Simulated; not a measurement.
Sublimation growth of silicon carbide: vapour species, transport through an inert gas, growth rate and heat balance: one step, computed by a small program. Command: `OMP_NUM_THREADS=1 python calculate.py 3120323 3120324 out.jsonl pvt walk`. One thread of a shared host (Intel(R) Xeon(R) Processor @ 2.30GHz), about 0.01 s of CPU time with the checks.

One-dimensional transport from source to seed; both surfaces are in equilibrium with SiC and carbon. Silicon is in excess in the vapour, so the carbon flux sets the growth. Molar volume of SiC 12.47 cm^3/mol; masses 28.09, 68.18 and 52.11 g/mol for Si, Si2C and SiC2.

Problem. Transport and growth rate. log10(p_i/Pa) = A_i - B_i/T. D = D0 (T_m/273)^n (1e5/p) at the mean temperature T_m. Flux of species i: J_i = (p_source - p_seed)/(R_d + R_i), R_d = k_B T_m L/D, R_i = 2 sqrt(2 pi m_i k_B T_m)/alpha for the two surfaces. Growth rate = (J_Si2C + 2 J_SiC2) V_m/N_A. Excess silicon = (J_Si + 2 J_Si2C + J_SiC2)/(J_Si2C + 2 J_SiC2) - 1.

Inputs (values chosen for the exercise, of the order of those over SiC in contact with graphite):

| quantity | value | unit |
|---|---|---|
| A(Si) | 12.8 | - |
| B(Si) | 27480 | K |
| A(Si2C) | 14.84 | - |
| B(Si2C) | 34140 | K |
| A(SiC2) | 15.11 | - |
| B(SiC2) | 34040 | K |
| seed temperature T | 2550 | K |
| source less seed temperature | 36 | K |
| gap L | 1.9 | cm |
| inert gas pressure p | 7000 | Pa |
| diffusivity at 273 K and 1e5 Pa | 0.11 | cm^2/s |
| temperature exponent of D | 1.7 | - |
| sticking coefficient alpha | 1 | - |
| boule length | 3.1 | cm |

Constants: k_B = 1.380649e-23 J/K; u = 1.6605390666e-27 kg; N_A = 6.02214076e+23 1/mol.

Give: D; R_d/R_i for SiC2; fluxes; growth rate; excess silicon per SiC grown; time for the boule at this rate.

Solution.

D = 70.98 cm^2/s

R_d/R_i for SiC2 = 341.8

fluxes (1/(cm^2 s)): Si 4.580e+16, Si2C 1.593e+16, SiC2 3.236e+16

growth rate = 0.06011 mm/h

excess silicon per SiC grown = 0.3642

time for the boule at this rate = 515.7 h

Diffusion through the gas limits the rate. These fluxes carry 0.36 silicon atoms per SiC beyond what growth needs; they must escape or react with the walls, and the source is left rich in carbon.
